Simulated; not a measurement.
p-channel MOS with a buried SiGe layer: buried and surface channels: two steps of the calculation.

Gate, insulator, undoped silicon cap (tc), undoped SiGe layer (tw), n-type body with full ionisation. One permittivity for all semiconductor layers. u is the upward band bending at the top of the SiGe layer, where the buried holes p2 sit as a sheet; the surface holes p1 sit at the insulator. Each sheet is one two-dimensional band: p = D Vt ln(1 + exp(eta)), D = m m0 q/(pi hbar^2). E0 = Eg - Vt ln(Nc/Nd) is the height of the Fermi level above the valence edge in the neutral body. Cox = eps0 eox/tox.

Parameters, values chosen for the exercise; band and dielectric values close to those of silicon: temperature T = 300 K; band gap Eg = 1.1 eV; relative permittivity eps_r = 11.6; conduction-band density of states at T Nc = 2.82e19 cm^-3; relative permittivity of the gate insulator (close to silicon dioxide) eox = 3.9; insulator thickness tox = 2.9 nm; donor density of the body below the channel Nd = 1.3e18 cm^-3; flat-band voltage Vfb = 0.31 V; germanium fraction of the buried layer x = 0.48; valence-band offset per unit of x kv = 0.72 eV; silicon cap thickness tc = 1 nm; thickness of the SiGe layer tw = 6.5 nm; density-of-states mass of holes at the surface m1 = 0.58 m0; density-of-states mass of holes in the SiGe m2 = 0.23 m0; hole mobility at the surface u1 = 92 cm^2/(V s); hole mobility in the SiGe u2 = 280 cm^2/(V s); quantisation energy, taken equal in both channels Eq = 0.05 eV; gate voltage Vg = -1.49 V.

Constants: q = 1.602176634e-19 C, kB = 1.380649e-23 J/K, hbar = 1.054571817e-34 J s, m0 = 9.1093837015e-31 kg, Vt = kB T/q, eps0 = 8.8541878128e-14 F/cm where lengths are in cm. Results are converted to the units shown.

Problem 1. New u. Depletion below the SiGe: u - Vt = q Nd W^2/(2 eps0 eps_r) + q Nd W tw/(eps0 eps_r); N_dep = Nd W; eta2 = (u + kv x - Eq - E0)/Vt; us = u + q (N_dep + p2) tc/(eps0 eps_r); eta1 = (us - Eq - E0)/Vt; Vg = Vfb - us - q (N_dep + p1 + p2)/Cox. Newton step u(new) = u - (Vg(u) - Vg)/s, s = dVg/du by central differences over 1e-6 V.

u after iteration 1 = 0.76540731 V

Wanted: W; N_dep; p2; us; p1; Vg(u); s; u after iteration 2.

Solution 1.

W = 21.278 nm
N_dep = 2.7662e12 cm^-2
p2 = 4.3663e12 cm^-2
us = 0.87667 V
p1 = 3.4772e9 cm^-2
Vg(u) = -1.5268 V
s = -13.327
u after iteration 2 = 0.76264 V

Problem 2. Hole sheets and mean mobility. Share p2/(p1 + p2); mean mobility (u1 p1 + u2 p2)/(p1 + p2); field in the cap q (N_dep + p2)/(eps0 eps_r).

converged u = 0.76261896 V

Give: p2; p1; share in the SiGe; mean mobility; field in the cap; drop across the cap.

Solution 2.

p2 = 4.147e12 cm^-2
p1 = 2.724e9 cm^-2
share in the SiGe = 99.93 %
mean mobility = 279.9 cm^2/(V s)
field in the cap = 1.077 MV/cm
drop across the cap = 0.1077 V

The drop across the cap is 0.312 of the offset kv x = 0.346 eV, so the surface is the shallower well for holes.

Range of the model: Fixed quantisation energies and sheet charges are rough: real levels rise with the field, and thin caps let the two channels merge.

Numbers from a small program (`OMP_NUM_THREADS=1 python calculate.py 2042160 2042161 out.jsonl`; about 0.02 s on one thread of a shared Intel Xeon 2.30GHz).
